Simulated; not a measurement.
Worked calculation: transient enhanced diffusion after implantation: plus-n interstitials, dissolving clusters and loss to the surface. Computed by a small Python program that keeps every step. Command: `OMP_NUM_THREADS=1 python calculate.py 3004049 3004050 out.jsonl ted walk`. One thread of a shared host (Intel(R) Xeon(R) Processor @ 2.30GHz), about 0.01 s of CPU time with the checks. Intermediate numbers are printed to about 5 digits and carried at full precision; extremes and crossings named in words are read from the listed rows.

The implant leaves n Q interstitials in clusters at depth R_p. While clusters last they hold the free interstitials at a supersaturation S = C_I/C_I*; interstitials drain to the surface, and the part f_I of the dopant diffusion that uses interstitials speeds up in proportion to S.

Inputs (values chosen for the exercise, modelled on indium in silicon):
```
quantity,value,unit
dopant prefactor D0,0.937,cm^2/s
dopant activation energy E,3.58,eV
interstitial share f_I of the diffusion,0.8,-
prefactor of D_I C_I*,1.7e+26,1/(cm s)
activation energy of D_I C_I*,4.96,eV
prefactor S0 of the supersaturation,0.0001,-
energy E_S of the supersaturation,1.64,eV
implant dose Q,4.9e+13,1/cm^2
interstitials kept per ion n,2,-
depth of the damage R_p,110,nm
surface recombination length L_s,4.1,nm
starting width of the dopant profile sigma_0,8.8,nm
anneal (peak) temperature T,950,C
ramp rate,50,C/s
```

Anneal: spike.

Constants: k_B = 8.617333262e-05 eV/K.

## Rates at the anneal temperature

D* = D0 exp(-E/(k_B T)); D_I C_I* = P0 exp(-E_I/(k_B T)); S = 1 + S0 exp(E_S/(k_B T)); flux to the surface J = D_I C_I* (S - 1)/(R_p + L_s); D/D* = f_I S + (1 - f_I)/S, taking vacancies as depleted to 1/S. 1 nm = 1e-7 cm. Temperatures in kelvin are T(C) + 273.15.

equilibrium diffusivity D* = 1.6633e-15 cm^2/s

D_I C_I* = 6.2176e+05 1/(cm s)

supersaturation S = 572.92

flux J = 3.1166e+13 1/(cm^2 s)

enhancement D/D* = 458.34

## Duration and total effect at this temperature

The clusters last tau = n Q/J. If they dissolve fully at this T, the extra budget is (D/D* - 1) D* tau.

duration tau = 3.1445 s

extra budget if complete = 2.3920e-12 cm^2

For f_I S well above 1 this is f_I n Q (R_p + L_s) D*/(D_I C_I*) = 2.39e-12 cm^2, which does not depend on S.

## The anneal

Spike: T rises from 600 C to the peak at the ramp rate and falls back at a third of that rate, without hold. Trapezoid rule with 4000 equal temperature steps each way. Integrate dN/dt = -J while N > 0 from N = n Q, and d(Dt)/dt = D* (D/D*) while N > 0, D* afterwards; sigma^2 = sigma_0^2 + 2 (Dt).

budget (Dt) with the transient = 3.6680e-12 cm^2

budget without it = 4.5321e-15 cm^2

share of interstitials left = 0.069464

final width sigma = 28.479 nm

width without the transient = 8.8514 nm

7 % of the interstitials remain and will act in later steps. The budget is 809 times the equilibrium one. It exceeds the extra budget for removal at the peak temperature, since interstitials released on the cooler ramps move the dopant further. Caution: a constant S is a simplification: real clusters ripen, so S falls during the anneal; extrinsic diffusion, dopant clustering and the effect of the surface on the dopant profile are ignored.

## Complete anneals at different temperatures

Each row is isothermal and lasts just tau = n Q/J; total budget D* (D/D*) tau, equilibrium part D* tau; sigma^2 = sigma_0^2 + 2 (Dt).

Removing all clusters:
```
T (C),S,tau (s),total budget (cm^2),equilibrium part (cm^2),sigma (nm)
700,31138,1.0275e+04,6.9134e-11,2.7753e-15,117.92
750,11975,1.4844e+03,3.0936e-11,3.2293e-15,79.15
800,5034,2.5681e+02,1.4921e-11,3.7049e-15,55.33
850,2286,5.1941e+01,7.6806e-12,4.1989e-15,40.17
900,1111,1.2039e+01,4.1848e-12,4.7082e-15,30.24
950,573,3.1445e+00,2.3972e-12,5.2302e-15,23.60
1000,311,9.1268e-01,1.4356e-12,5.7622e-15,19.09
1050,177,2.9087e-01,8.9468e-13,6.3021e-15,16.01
1100,106,1.0075e-01,5.7804e-13,6.8477e-15,13.89
```

tau falls by a factor 100000 from the first row to the last, with an activation energy near E_I - E_S = 3.32 eV. The total budget goes from 6.91e-11 to 5.78e-13 cm^2: a hotter anneal gives less diffusion, as D*/(D_I C_I*) falls with an energy E_I - E = 1.38 eV. This is why damage is removed hot and fast.

Checks made by the program: equilibrium budget against adaptive quadrature (relative difference 5e-07).
